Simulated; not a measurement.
Changing the time t: interstitial-substitutional diffusion of a fast metal impurity in a wafer (kick-out and dissociative mechanisms). Computed by a small Python program. Command: `OMP_NUM_THREADS=1 python calculate.py 3006601 3006602 out.jsonl kickout sweep`. One thread of a shared host (Intel(R) Xeon(R) Processor @ 2.30GHz), about 1 s of CPU time with the checks.

The metal moves as an interstitial A_i and dissolves on lattice sites either by kicking out a self-interstitial (A_i = A_s + I) or by filling a vacancy (A_i + V = A_s). With A_i at its solubility, local equilibrium and c = C_s/C_s*, self-interstitials and vacancies obey C_I/C_I* = 1/c and C_V/C_V* = c.

Inputs (values chosen for the exercise, loosely like those of gold in silicon):
```
quantity                            value      unit
prefactor of D_i C_i*             2.3e+21  1/(cm s)
energy of D_i C_i*                   2.96        eV
prefactor of D_I C_I*             1.2e+26  1/(cm s)
energy of D_I C_I*                   4.95        eV
prefactor of D_V C_V*             5.1e+22  1/(cm s)
energy of D_V C_V*                   4.12        eV
prefactor of the solubility C_s*  9.5e+22    1/cm^3
energy of C_s*                       1.78        eV
temperature T                         950         C
wafer thickness d                     525        um
```

Constants: k_B = 8.617333262e-05 eV/K.

Method:
- Each transport product and the solubility is prefactor x exp(-energy/(k_B T)). D_A = D_i C_i*/C_s*, D_K = D_I C_I*/C_s*, D_F = D_V C_V*/C_s*.
- Temperatures in kelvin are T(C) + 273.15.
- Pure kick-out: the centre rises as c_m = (2/d) sqrt(pi D_K t) while c_m is small. Pure dissociative or sink-rich cases give erfc profiles with depth 2 sqrt(D_F t) or 2 sqrt(D_A t). The short time that the interstitial metal needs to fill the wafer is neglected.
- In defect-free silicon dc/dt = d/dx [(D_K/c^2 + D_F) dc/dx], c = 1 at both faces.
- Numerical solution on half the wafer: 70 cells graded towards the face (edges at (d/2)(j/70)^2.5), flux = -gradient of the potential u = -D_K/c + D_F c, start c = 1e-4, stiff integration with tolerance 1e-6; results hold three digits (further zeros are padding). Metal per area = 2 C_s* x integral of c over the half wafer.

One run for each value:
```
time t (s)  centre value c, numerical  centre value c_m, closed form  metal dissolved per area (1/cm^2)
2.40e+03                       0.0347                          0.035                           1.80e+13
7.40e+03                       0.0611                          0.061                           2.94e+13
2.30e+04                       0.1080                          0.107                           4.74e+13
7.10e+04                       0.1920                          0.188                           7.48e+13
2.20e+05                       0.3430                          0.332                           1.15e+14
6.90e+05                       0.5990                          0.587                           1.67e+14
2.10e+06                       0.8870                          1.025                           2.14e+14
```

Over the rows, centre value c, numerical rises from 0.0347 to 0.887 (exponent d ln y / d ln x 0.50 between the first rows and 0.35 between the last); centre value c_m, closed form rises from 0.0346 to 1.02 (exponent d ln y / d ln x about 0.50 throughout); metal dissolved per area (1/cm^2) rises from 1.80e13 to 2.14e14 (exponent d ln y / d ln x 0.44 between the first rows and 0.22 between the last). At the low end the exponent of centre value c, numerical is 0.50, close to 0.50: the kick-out law.

Caution (rows 690000, 2.10e6): c_m is no longer small, and the square-root law is derived for small c_m only.
